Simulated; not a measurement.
# Leakage currents through a thin dielectric, step by step

A worked calculation. Computed by a small Python program that keeps every step. Command: `OMP_NUM_THREADS=1 python calculate.py 3005181 3005182 out.jsonl leak walk`. One thread of a shared host (Intel(R) Xeon(R) Processor @ 2.30GHz), about 0.01 s of CPU time with the checks. Intermediate numbers are printed to about 7 digits and carried at full precision; extremes and crossings named in words are read from the listed rows.

Electrons leave an electrode with Fermi energy E_F above its band bottom; barriers are counted from the Fermi level, and both electrodes are alike.

Inputs (values chosen for the exercise, modelled on SiO2): barrier height phi_B = 3.17 eV; tunnelling mass m = 0.36 m_0; static permittivity k = 3.92; optical permittivity k_o = 2.17; trap depth phi_t = 1.7 eV; Poole-Frenkel prefactor sigma_0 = 0.0021 S/cm; thickness t = 2.9 nm; electrode Fermi energy E_F = 0.11 eV; electrode mass m_e = 0.5 m_0; voltage V = 1.3 V; temperature T = 398 K.

Stack: single layer.

Constants: m_0 = 9.1093837015e-31 kg; e = 1.602176634e-19 C; hbar = 1.054571817e-34 J s; k_B = 8.617333262e-05 eV/K; k_B = 1.380649e-23 J/K; eps_0 = 8.8541878128e-12 F/m; h = 6.62607015e-34 J s.

## Fields

Field F = V/t; equivalent oxide thickness 3.9 t/k.

field F = 4.482759 MV/cm

equivalent oxide thickness = 2.885204 nm

## Transmission at the Fermi level

WKB: a layer of mass m, field F and barrier b(x) = b_0 - e F x gives the exponent (4 sqrt(2 m)/(3 hbar e F)) [b_0^(3/2) - max(b_0 - e F t, 0)^(3/2)] for b_0 > 0; b_0 = barrier - (E - E_F); the transmission is D(E) = exp(-sum of exponents), without image force.

exponent of the dielectric = 28.22260

transmission D(E_F) = 5.534534e-13

At E_F the barrier of the dielectric is trapezoidal (direct tunnelling).

## Tunnel current

Tsu-Esaki: J = (e m_e k_B T/(2 pi^2 hbar^3)) int D(E) ln[(1 + exp((E_F - E)/k_B T))/(1 + exp((E_F - eV - E)/k_B T))] dE over the normal energy E (its change with the mass at an interface is neglected) from max(0, E_F - 3 eV) to E_F + largest barrier, by 100 Gauss-Legendre points in each part, split at E_F - 0.3 eV (if inside the range) and E_F + 8 k_B T. The mean energy weights E - E_F by the integrand.

tunnel current density = 2.712025e-05 A/cm^2

mean energy of the current above E_F = -0.04058847 eV

The current flows close to or below E_F.

## Thermal currents

Schottky emission J = A T^2 exp(-(phi_B - sqrt(e^3 F/(4 pi k_o eps_0)))/k_B T), A = 4 pi e m k_B^2/h^3 with the tunnelling mass; Poole-Frenkel J = sigma_0 F exp(-(phi_t - sqrt(e^3 F/(pi k_o eps_0)))/k_B T); both use the field F of the dielectric.

Schottky lowering = 0.5454045 eV

Poole-Frenkel lowering = 1.090809 eV

Schottky current density = 3.992595e-27 A/cm^2

Poole-Frenkel current density = 1.818551e-04 A/cm^2

The Poole-Frenkel lowering is twice the Schottky one, because the charge of a trap is fixed while an image charge moves with the electron.

## Which mechanism rules?

The formulas are those given above.

Current densities (A/cm^2):
```
V (V)  F (MV/cm)    tunnelling      Schottky  Poole-Frenkel
0.26    0.896552  1.584628e-06  6.074804e-31   8.419949e-13
0.45    1.551724  2.593962e-06  5.731328e-30   1.297163e-10
0.65    2.241379  4.402624e-06  3.788256e-29   8.185845e-09
0.91    3.137931  8.935286e-06  2.972872e-28   7.057735e-07
1.10    3.793103  1.522729e-05  1.116414e-27   1.203136e-05
1.30    4.482759  2.712025e-05  3.992595e-27   1.818551e-04
1.60    5.517241  6.675542e-05  2.274103e-26   7.261253e-03
2.00    6.896552  2.400269e-04  1.824620e-25   5.843139e-01
```

The largest current is tunnelling from 0.260 to 1.10, Poole-Frenkel from 1.30 to 2.00 V. Over the table tunnelling grows by 2.2 decades, Schottky by 5.5 and Poole-Frenkel by 11.8. A plot of ln(J/F) against sqrt(F) for the Poole-Frenkel column has the slope 15.02 per sqrt(MV/cm), from which k_o follows; reading it as Schottky emission would give about k_o/4.

Checks made by the program: energy integral against adaptive quadrature (relative difference below 1e-10).
